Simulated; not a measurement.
Comparisons within one model: six-band k.p model of the valence band of a wurtzite crystal. A value that a table varies takes the place of the one given here.

At k = 0: E1 = D1c + D2c + Te + Le (pure HH); E2, E3 = Le + u +/- sqrt(u^2 + 2 D3c^2), u = (D1c - D2c + Te)/2, D1c = Dcr, D2c = D3c = Dso/3. The weight of LH in state 2 is fL = (E2 - Le)^2/((E2 - Le)^2 + 2 D3c^2). Relative strengths of transitions to the conduction band: for E perpendicular to c (TE) 1/2, fL/2, (1 - fL)/2; for E along c (TM) 0, 1 - fL, fL, with one momentum element for both directions.

Strain of a c-plane layer: exx = eyy = e_par, ezz = -2 (C13/C33) e_par; Le = D1 ezz + D2 (exx + eyy), Te = D3 ezz + D4 (exx + eyy).

Conduction edge: Ec = (top of the unstrained valence band) + Eg + (a1 + D1) ezz + (a2 + D2)(exx + eyy).
Constants: kB = 8.617333262e-05 eV/K.

Inputs chosen for the exercise (near those of AlN; not measured data): Dcr = -0.1831 eV (crystal-field splitting); Dso = 0.0192 eV (spin-orbit splitting); Eg = 6.261 eV (direct gap at Gamma from the top of the unstrained valence band); a1 = -3.56 eV (gap potential along c); a2 = -11.53 eV (gap potential in the plane); D1 = -17.91 eV; D2 = 7.69 eV; D3 = 8.99 eV; D4 = -3.79 eV; C13 = 108 GPa; C33 = 354 GPa; T = 400 K (temperature); e_par = 0.0157 (exx = eyy of a c-plane layer).

## Strain and the order of the valence edges

Edges from the unstrained top. Degree of polarisation (TE - TM)/(TE + TM), each state weighted by exp(E/kT) alone (equal densities of states).

Results:
```
e_par (%)  E1 (meV)  E2 (meV)  E3 (meV)     fL  lowest transition (eV)  polarisation
-0.80        -283.1    -209.9    -296.8  0.011                  6.4276        -0.808
-0.60        -256.6    -157.5    -270.1  0.007                  6.3860        -0.903
-0.40        -230.1    -105.1    -243.5  0.004                  6.3444        -0.952
-0.20        -203.6     -52.5    -216.9  0.003                  6.3027        -0.976
0.00         -177.1       0.0    -190.4  0.002                  6.2610        -0.988
0.20         -150.6      52.6    -163.8  0.002                  6.2193        -0.994
0.40         -124.2     105.1    -137.3  0.001                  6.1775        -0.996
0.60          -97.7     157.7    -110.8  0.001                  6.1358        -0.998
0.80          -71.2     210.3     -84.3  0.001                  6.0941        -0.999
```

How do the results move?

E1 = E2 requires Dcr + Te = 0, which here falls at e_par = -1.40 %, outside the sweep, so state 2 stays on top. The polarisation goes from -0.81 to -1.00; the lowest transition moves by -208 meV per 1 % on average.

## Crystal field against spin-orbit coupling

No strain; Dcr is varied.

Results:
```
Dcr (meV)  Dcr/Dso  E1 (meV)  E2 (meV)  E3 (meV)  E1 - E2 (meV)  E1 - E3 (meV)     fL
-51.2        -2.67     -44.8       1.4     -59.0          -46.2           14.2  0.023
-25.6        -1.33     -19.2       2.4     -34.4          -21.6           15.2  0.065
-12.8        -0.67      -6.4       3.6     -22.8          -10.0           16.4  0.136
-6.4         -0.33       0.0       4.7     -17.5           -4.7           17.5  0.211
0.0           0.00       6.4       6.4     -12.8            0.0           19.2  0.333
6.4           0.33      12.8       9.1      -9.1            3.7           21.9  0.500
12.8          0.67      19.2      12.8      -6.4            6.4           25.6  0.667
25.6          1.33      32.0      22.8      -3.6            9.2           35.6  0.864
51.2          2.67      57.6      46.6      -1.8           11.0           59.4  0.964
```

How do the results move?

At Dcr = 0 the cubic pattern returns: E1 = E2, E3 lies Dso = 19.2 meV lower and fL = 0.333 (1/3). For large positive Dcr, E1 - E2 tends to 2 Dso/3 = 12.8 meV (last row 11.0) and state 2 turns LH-like; for negative Dcr state 2 rises to the top and turns CH-like (98 % in the first row). In every row the two splittings add up to Dcr + Dso and multiply to (2/3) Dcr Dso.

## What each parameter does

Splittings at k = 0 under the strain, fL and the lowest transition. Each row changes one parameter from the base and keeps the others.

Results:
```
case              E1 - E2 (meV)  E1 - E3 (meV)      fL  lowest transition (eV)
base                    -382.03          13.01  0.0005                  5.9333
e_par = 0.01884         -423.04          12.99  0.0004                  5.8677
a1 = -4.272 eV          -382.03          13.01  0.0005                  5.9401
C13 = 129.6 GPa         -399.25          13.00  0.0005                  5.9401
a2 = -13.836 eV         -382.03          13.01  0.0005                  5.8609
D3 = 10.788 eV          -399.25          13.00  0.0005                  5.9333
D1 = -21.492 eV         -382.03          13.01  0.0005                  5.9333
D2 = 9.228 eV           -382.03          13.01  0.0005                  5.9333
Dso = 0.01536 eV        -383.24          10.37  0.0003                  5.9332
```

How do the results move?

The largest shifts from the base row, up to three for each result and ties (the steps differ in size, so this ranks the rows, not the parameters). E1 - E2 (meV): e_par -41.01, C13 -17.22, D3 -17.22; unchanged at the printed digits by a1, a2, D1 and D2. E1 - E3 (meV): Dso -2.63, e_par -0.02, C13 -0.01, D3 -0.01; unchanged at the printed digits by a1, a2, D1 and D2. fL: Dso -0.0002, e_par -0.0001; unchanged at the printed digits by a1, C13, a2, D3, D1 and D2. lowest transition (eV): a2 -0.0724, e_par -0.0656, C13 +0.0068, a1 +0.0068; unchanged at the printed digits by D3, D1 and D2. D1 and D2 shift all valence edges and the conduction edge alike, so they drop out of splittings and transitions.

A small program; command `OMP_NUM_THREADS=1 python calculate.py 1051306 1051307 out.jsonl`; about 0.01 s on one thread of a shared Intel(R) Xeon(R) Processor @ 2.30GHz.
